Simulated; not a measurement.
Worked calculation: scattering rates of a carrier in a spherical band by Fermi's golden rule. Computed by a small Python program that keeps every step. Command: `OMP_NUM_THREADS=1 python calculate.py 3013906 3013907 out.jsonl scatter walk`. One thread of a shared host (Intel(R) Xeon(R) Processor @ 2.30GHz), about 0.01 s of CPU time with the checks. Intermediate numbers are printed to about 7 digits and carried at full precision; extremes and crossings named in words are read from the listed rows.

For isotropic or elastic processes the rate listed is the momentum relaxation rate; for polar optical scattering the out-scattering rate W and the momentum rate W (1 - (k'/k) <cos>) differ. Transfer to upper valleys is left out, so total rates above their minima (about 0.3 eV in GaAs) are too low.

Inputs (values chosen for the exercise, modelled on CdS): effective mass m = 0.197 m_0; non-parabolicity alpha = 0.32 1/eV; static permittivity eps_s = 8.7; high-frequency permittivity eps_inf = 5.3; density rho = 4820 kg/m^3; sound velocity v_l = 4440 m/s; acoustic deformation potential D_A = 8.8 eV; optical phonon energy hbar w = 38.1 meV; piezoelectric coupling K = 0.16; ionised impurity density N_I = 2.9e+15 1/cm^3; temperature T = 300 K; carrier energy E = 43 meV; alloy fraction x = 0.49; alloy potential U = 1.2 eV; equivalent cubic lattice constant a = 5.82 angstrom.

Crystal: polar. Band: Kane. Impurity formula: Brooks-Herring. Further scattering: alloy.

Constants: m_0 = 9.1093837015e-31 kg; e = 1.602176634e-19 C; hbar = 1.054571817e-34 J s; k_B = 8.617333262e-05 eV/K; eps_0 = 8.8541878128e-12 F/m; k_B = 1.380649e-23 J/K; hbar = 6.582119569e-16 eV s.

## The band at energy E

Kane band: hbar^2 k^2/(2 m) = E (1 + alpha E), speed v = hbar k/(m (1 + 2 alpha E)), states per spin, volume and energy g(E) = m k (1 + 2 alpha E)/(2 pi^2 hbar^2); overlap factors are set to 1. Masses are multiplied by m_0 and all formulas are in SI units.

wave number k = 0.4747593 1/nm

speed v = 271521.4 m/s

g(E) = 6.389212e+19 1/(eV cm^3)

Non-parabolicity raises g(E) by a factor 1.035 and changes the speed by a factor 0.980 against a parabolic band at the same E.

## Phonon occupation and screening length

Phonon occupation N_q = 1/(exp(hbar w/(k_B T)) - 1). Debye screening by free carriers of density N_I: L_s = sqrt(eps_s eps_0 k_B T/(e^2 N_I)).

N_q = 0.2971168

screening length L_s = 65.46767 nm

Above the threshold emission is favoured over absorption by (N_q + 1)/N_q = exp(hbar w/k_B T) = 4.37, apart from the density of final states.

## Acoustic phonons

Acoustic deformation potential (elastic, equipartition, absorption and emission together): 1/tau = 2 pi k_B T D_A^2 g(E)/(hbar rho v_l^2).

acoustic rate = 2.058820e+12 1/s

## Polar optical phonons

Polar optical, unscreened: W = e^2 w (1/eps_inf - 1/eps_s) m (1 + 2 alpha E') ln|(k + k')/(k - k')| / (4 pi eps_0 hbar^2 k), times N_q for absorption (E' = E + hbar w) and N_q + 1 for emission (E' = E - hbar w > 0), with alpha = 0 for a parabolic band; mean cosine of the angle <cos> = (k^2 + k'^2)/(2 k k') - 1/ln|(k + k')/(k - k')|. Momentum rate of a polar process: W (1 - (k'/k) <cos>).

Polar optical processes at E:
```
process                  W (1/s)      <cos>  momentum rate (1/s)
optical absorption  1.915491e+13  0.5066093         5.748099e+12
optical emission    3.040135e+13  0.2254751         2.810135e+13
```

The 1/q^2 coupling favours forward scattering: for absorption <cos> = 0.51 and the momentum rate is 0.30 times W.

## Ionised impurities

Singly charged impurities, momentum relaxation: 1/tau = N_I e^4 m (1 + 2 alpha E) Phi/(8 pi (eps_s eps_0)^2 hbar^3 k^3), with alpha = 0 for a parabolic band. Brooks-Herring: Phi = ln(1 + b) - b/(1 + b), b = 4 k^2 L_s^2.

b = 3864.209

ionised-impurity rate = 1.366781e+11 1/s

## All rates at E

Piezoelectric (elastic, unscreened, momentum relaxation): 1/tau = e^2 K^2 k_B T m (1 + 2 alpha E)/(2 pi eps_s eps_0 hbar^3 k), with alpha = 0 for a parabolic band. Alloy disorder: 1/tau = (2 pi/hbar) Omega x (1 - x) U^2 g(E), Omega = a^3/4 (other conventions for Omega rescale U). Rates add: 1/tau_m is the sum, and the mean free path is v tau_m.

Momentum relaxation rates:
```
process               rate (1/s)  share (%)
acoustic            2.058820e+12   4.225464
optical absorption  5.748099e+12   11.79724
optical emission    2.810135e+13   57.67443
piezoelectric       1.862349e+12   3.822233
ionised impurity    1.366781e+11  0.2805143
alloy               1.081681e+13   22.20012
```

momentum relaxation time tau_m = 20.52372 fs

mean free path = 5.572631 nm

The largest rate is optical emission (58 %), then alloy (22 %). Caution: hbar/tau is more than half the carrier energy, so the golden rule and a sharp energy lose their meaning.

## Rates against energy

The formulas are those given above.

Momentum relaxation rates (1e12/s) and the total time:
```
E (meV)  acoustic  optical absorption  optical emission  piezoelectric  ionised impurity     alloy  tau_m (fs)
3.8      0.593385            7.025684           0.00000       6.149953      3.438119e+00   3.11758    49.20117
9.5      0.942496            6.768330           0.00000       3.900175      1.035520e+00   4.95177    56.82370
19.0     1.342977            6.409065           0.00000       2.770312      4.110395e-01   7.05585    55.58878
34.0     1.817876            5.964540           0.00000       2.085606      1.877792e-01   9.55092    51.00292
42.0     2.033151            5.770666          25.84843       1.883513      1.411025e-01  10.68195    21.57088
57.0     2.396347            5.464196          38.46364       1.628062      9.327711e-02  12.59014    16.49195
84.0     2.970075            5.041580          37.06840       1.357734      5.508867e-02  15.60444    16.10376
130.0    3.825225            4.545359          31.28753       1.113933      3.042569e-02  20.09730    16.42042
230.0    5.470796            3.917586          24.04289       0.873628      1.402181e-02  28.74295    15.85744
380.0    7.788934            3.430829          19.25544       0.720614      7.107478e-03  40.92218    13.86480
```

The largest rate is optical absorption from 3.80 to 9.50, alloy from 19.0 to 34.0, optical emission from 42.0 to 130, alloy from 230 to 380 meV. Crossing hbar w = 38.1 meV opens emission: tau_m goes from 51.0 to 21.6 fs between the two rows around it. The impurity rate goes between the last rows as E^-1.35; the acoustic rate follows g(E) and grows by a factor 13.1 over the table (10.0 for a parabolic band). At 3.8, 9.5, 19, 42, 57 meV hbar/tau exceeds E/2, so the golden rule loses its meaning there.

Checks made by the program: mean cosine against numerical integration over the angle (relative difference below 1e-10); Brooks-Herring rate against the angular integral of the screened Coulomb matrix element (relative difference below 1e-10).
